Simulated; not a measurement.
Interface traps by the conductance method, one level: one step of the calculation.

MOS capacitor on an n-type substrate; psi is the band bending, negative in depletion; only majority carriers are counted. The traps exchange electrons with the conduction band; their admittance lies in parallel with Cd, and that pair in series with Cox and Rs. w = 2 pi f.

Task. What the bridge reads. Z = Rs + 1/(i w Cox) + 1/(Gp + i w Cp); the bridge reads 1/Z = Gm + i w Cm.

Inputs (values chosen for the exercise):
- Rs = 0.083 ohm cm^2 (series resistance times area)
- f = 1.3e5 Hz (signal frequency)

Cox = 191.84074 nF/cm^2
Gp/w = 8.8977927 nF/cm^2
Cp = 257.09980 nF/cm^2

Wanted: Cm; Gm/w.

Result.

Cm = 109.9 nF/cm^2
Gm/w = 2.442 nF/cm^2

Computed by a small program: `OMP_NUM_THREADS=1 python calculate.py 2030053 2030054 out.jsonl`, one thread of a shared Intel Xeon 2.30GHz, about 0.01 s for the whole run.
